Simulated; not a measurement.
Transient enhanced diffusion after implantation: plus-n interstitials, dissolving clusters and loss to the surface: one step, computed by a small program. Command: `OMP_NUM_THREADS=1 python calculate.py 3005870 3005871 out.jsonl ted walk`. One thread of a shared host (Intel(R) Xeon(R) Processor @ 2.30GHz), about 0.01 s of CPU time with the checks.

The implant leaves n Q interstitials in clusters at depth R_p. While clusters last they hold the free interstitials at a supersaturation S = C_I/C_I*; interstitials drain to the surface, and the part f_I of the dopant diffusion that uses interstitials speeds up in proportion to S.

Problem. Duration and total effect at this temperature. The clusters last tau = n Q/J. If they dissolve fully at this T, the extra budget is (D/D* - 1) D* tau.

Inputs (values chosen for the exercise, modelled on phosphorus in silicon): implant dose Q = 1.1e+14 1/cm^2; interstitials kept per ion n = 1.5; anneal (peak) temperature T = 750 C.

Anneal: spike.

flux J = 2.011744e+11 1/(cm^2 s)

enhancement D/D* = 6766.401

equilibrium diffusivity D* = 4.500806e-18 cm^2/s

Give: duration tau; extra budget if complete.

Solution.

duration tau = 820.2 s

extra budget if complete = 2.497e-11 cm^2
